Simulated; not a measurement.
# Interface traps by the conductance method, a continuum of levels: effects of single changes

MOS capacitor on an n-type substrate; psi is the band bending, negative in depletion; only majority carriers are counted. The traps exchange electrons with the conduction band; their admittance lies in parallel with Cd, and that pair in series with Cox and Rs. w = 2 pi f.

Parameters, values chosen for the exercise; band and dielectric values those of a made-up semiconductor:
```
symbol,value,unit,meaning
T,200,K,temperature
eps_r,7.91,,relative permittivity
Nd,3.8e16,cm^-3,donor density
EOT,7.7,nm,equivalent oxide thickness
ps,-0.121,V,band bending psi
sn,2.9e-17,cm^2,capture cross-section for electrons
vth,1.5e7,cm/s,thermal velocity
Dit,3.2e11,cm^-2 eV^-1,interface trap density
Rs,0,ohm cm^2,series resistance times area
```

Constants: q = 1.602176634e-19 C, kB = 1.380649e-23 J/K, Vt = kB T/q, eps0 = 8.8541878128e-14 F/cm where lengths are in cm. Results are converted to the units shown.

Each table varies one quantity; the others keep the values above.

## The peak against band bending

Cox = 3.9 eps0/EOT, LD = sqrt(eps0 eps_r Vt/(q Nd)), u = psi/Vt, Cd = (eps0 eps_r/(sqrt(2) LD)) |exp(u) - 1|/sqrt(exp(u) - u - 1); ns = Nd exp(u); tau = 1/(sn vth ns), Cit = q Dit (Dit per eV). With x = w tau: Gp/w = Cit ln(1 + x^2)/(2 x), Cp = Cd + Cit arctan(x)/x. The peak lies at x = 1.9803 with Gp/w = 0.40237 Cit. Dit and sn are taken as constant. The last column is the peak Gm/w reading at that frequency, Z = Rs + 1/(i w Cox) + 1/(Gp + i w Cp); the bridge reads 1/Z = Gm + i w Cm.

The peak against band bending:
```
ps (V)   tau (s)  peak frequency (Hz)  Cd (nF/cm^2)  Gm/w there (nF/cm^2)
-0.034  4.350e-7              7.245e5         287.2                 7.099
-0.06   1.966e-6              1.603e5         215.1                 8.654
-0.086  8.889e-6              3.546e4         174.7                 9.757
-0.112  4.018e-5                 7844         149.7                 10.55
-0.138  1.816e-4                 1735         132.8                 11.14
-0.164  8.210e-4                383.9         120.5                 11.61
-0.19   0.003711                84.92         111.1                 11.98
-0.215   0.01583                19.91         103.8                 12.28
-0.241   0.07156                4.404         97.61                 12.55
```

What does the comparison show, and why?

The peak frequency falls from 7.25e5 to 4.40 Hz, a decade for every 39.7 mV of band bending, since ns falls as exp(psi/Vt). A bridge working from 100 Hz to 1 MHz sees the peak in 6 of these 9 rows, a window of 0.159 eV. The height of Gp/w stays at 20.6 nF/cm^2, while the reading Gm/w rises from 7.10 to 12.5 nF/cm^2.

## Sensitivity to the trap density

At the peak frequency, f = 4653.3 Hz. Z = Rs + 1/(i w Cox) + 1/(Gp + i w Cp); the bridge reads 1/Z = Gm + i w Cm. Ignoring Rs: Gp/w = w Cox^2 Gm/[Gm^2 + w^2 (Cox - Cm)^2].

Result of one run:
```
Dit (cm^-2 eV^-1)  Cit/Cox  Gp/w (nF/cm^2)  Cm (nF/cm^2)  Gm/w (nF/cm^2)
7.3e10             0.02608           4.706         112.3           2.645
```

What becomes of these results when the interface trap density Dit is changed from 7.3e10 to 1.9e11 cm^-2 eV^-1, all else the same?

Result of the changed run:
```
Dit (cm^-2 eV^-1)  Cit/Cox  Gp/w (nF/cm^2)  Cm (nF/cm^2)  Gm/w (nF/cm^2)
1.9e11             0.06788           12.25         118.1           6.648
```

The whole series:
```
Dit (cm^-2 eV^-1)   Cit/Cox  Gp/w (nF/cm^2)  Cm (nF/cm^2)  Gm/w (nF/cm^2)
1e10               0.003573          0.6447         109.1          0.3693
2.7e10             0.009646           1.741         109.9          0.9919
7.3e10              0.02608           4.706         112.3           2.645
1.9e11              0.06788           12.25         118.1           6.648
5.1e11               0.1822           32.88         133.7           16.24
1.3e12               0.4644           83.81         168.2           33.19
3.6e12                1.286           232.1         241.5           52.60
9.4e12                3.358           606.0         329.3           50.49
```

Gp/w is proportional to Dit, while the reading Gm/w goes from 0.369 through a maximum of 52.6 (at Dit = 3.6e12 among the rows listed) to 50.5 nF/cm^2, as Dit^(0.99) between the first two rows and Dit^(-0.04) between the last two. Once Cit exceeds Cox the oxide limits the signal, and the extraction rests on the small difference Cox - Cm.

## Admittance against frequency

Same model as above.

Admittance against frequency:
```
f (Hz)        x  Gp/w (nF/cm^2)  Cp (nF/cm^2)  Cm (nF/cm^2)  Gm/w (nF/cm^2)  extracted Gp/w (nF/cm^2)
78      0.03319          0.8505         194.5         135.6          0.4138                    0.8505
170     0.07235           1.850         194.4         135.6          0.9002                     1.850
370      0.1575           3.987         194.1         135.5           1.942                     3.987
790      0.3362           8.165         192.7         134.8           3.995                     8.165
1700     0.7235           14.92         187.6         132.4           7.411                     14.92
3700      1.575           20.30         175.9         126.7           10.46                     20.30
8100      3.447           19.01         162.4         119.5           10.24                     19.01
18000     7.660           13.68         152.8         114.2           7.607                     13.68
38000     16.17           8.830         148.0         111.3           4.991                     8.830
83000     35.32           5.174         145.4         109.8           2.950                     5.174
1.8e5     76.60           2.904         144.2         109.1           1.662                     2.904
```

Gp/w goes from 0.850 through a maximum of 20.3 (at f = 3700 Hz among the rows listed) to 2.90 nF/cm^2; the exact peak is 20.6 nF/cm^2 at 4650 Hz. Cp falls from 194 towards Cd = 143 nF/cm^2 as the traps cease to follow. Among the rows the measured Gm/w is largest at 3700 Hz.

Computed by a small program: `OMP_NUM_THREADS=1 python calculate.py 2030051 2030052 out.jsonl`, one thread of a shared Intel Xeon 2.30GHz, about 0.01 s for the whole run.
